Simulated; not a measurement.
Interface traps by the conductance method, a continuum of levels: one step of the calculation.

MOS capacitor on an n-type substrate; psi is the band bending, negative in depletion; only majority carriers are counted. The traps exchange electrons with the conduction band; their admittance lies in parallel with Cd, and that pair in series with Cox and Rs. w = 2 pi f.

Question. What the bridge reads. Z = Rs + 1/(i w Cox) + 1/(Gp + i w Cp); the bridge reads 1/Z = Gm + i w Cm.

Values chosen for this exercise: series resistance times area Rs = 0 ohm cm^2; signal frequency f = 8200 Hz.

Cox = 1151.0444 nF/cm^2
Gp/w = 251.14530 nF/cm^2
Cp = 398.87102 nF/cm^2

Give: Cm; Gm/w.

Answer.

Cm = 318.1 nF/cm^2
Gm/w = 135.0 nF/cm^2

A small program, `OMP_NUM_THREADS=1 python calculate.py 2030004 2030005 out.jsonl`; Intel Xeon 2.30GHz, shared host, one thread, about 0.01 s.

The run behind this took under 0.01 s of wall time on one thread of Intel Xeon at 2.3 GHz. The machine was shared, so the time is rough.
